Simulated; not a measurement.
Competing polymorphs of an oxide film: bulk, surface, grain-boundary, dopant and field terms. Changing the grain radius R. Computed by a small Python program. Command: `OMP_NUM_THREADS=1 python calculate.py 3025666 3025667 out.jsonl polymorph sweep`. One thread of a shared host (Intel(R) Xeon(R) Processor @ 2.30GHz), about 0.01 s of CPU time with the checks.

Phases: monoclinic m (reference), polar orthorhombic o, tetragonal t. Free energies per formula unit (f.u.); 1 J/m^2 x angstrom^3/nm = 6.241509 meV.

Inputs (values chosen for the exercise, of the order of those of hafnia and zirconia):
```
quantity,value,unit
energy of the polar phase o over m,57.1,meV/f.u.
energy of the tetragonal phase t over m,127,meV/f.u.
entropy of o over m,0.0099,meV/(f.u. K)
entropy of t over m,0.067,meV/(f.u. K)
surface energy of m,2.71,J/m^2
surface energy of o,2.34,J/m^2
surface energy of t,2.2,J/m^2
volume per formula unit Omega,35.1,angstrom^3
film thickness h,7.4,nm
temperature T,1100,K
dopant content x,3.3,%
shift of o per % of dopant,-7.4,meV/f.u.
shift of t per % of dopant,-16,meV/f.u.
width sigma of ln R,0.48,-
interlayer thickness (SiO2),1,nm
```

Geometry: free particles.

permittivities of m, o, t: [22, 27, 44]

Method:
- Bulk term b = H - T S + (shift) x, zero for m. The undoped bulk turns from m to t at T = H_t/S_t.
- Area per volume: A = 3/R for a sphere; G = b + gamma Omega A.
- With G = b + gamma Omega A (b the bulk free energy per formula unit, A the area per volume), two phases i, j cross at A_ij = (b_j - b_i)/(Omega (gamma_i - gamma_j)); o has a window only if A_mo < A_ot.
- Grain radii are log-normal by volume with median R and width sigma; the share with A above A* is that with radius below R*, R* = 3/A* (all if A* <= 0), share = (1/2) erfc[-ln(R*/R)/(sqrt 2 sigma)]. Effective permittivity of a layer of thickness h built of such grains, taken in parallel: sum of share x eps; EOT = interlayer + 3.9 h/eps.

One run for each value:
```
grain radius R (nm),G(o) - G(m) (meV/f.u.),G(t) - G(o) (meV/f.u.),share of o,effective permittivity
2.5,-75.480,-58.095,0,44.000
3.7,-43.933,-46.158,0,44.000
5.5,-22.424,-38.020,0,44.000
8.2,-7.866,-32.511,0,44.000
12.0,1.525,-28.958,0,44.000
18.0,8.280,-26.402,0,44.000
27.0,12.784,-24.698,0,44.000
40.0,15.711,-23.590,0,44.000
60.0,17.737,-22.824,0,44.000
```

What does the table show?

Over the rows, G(o) - G(m) (meV/f.u.) rises from -75.5 to 17.7; G(t) - G(o) (meV/f.u.) rises from -58.1 to -22.8; share of o does not change.

Caution (all rows): this is an equilibrium ranking; real films often keep the phase that nucleates first on cooling from t.

Extremes, crossings and ranges named in words are read from the listed rows.
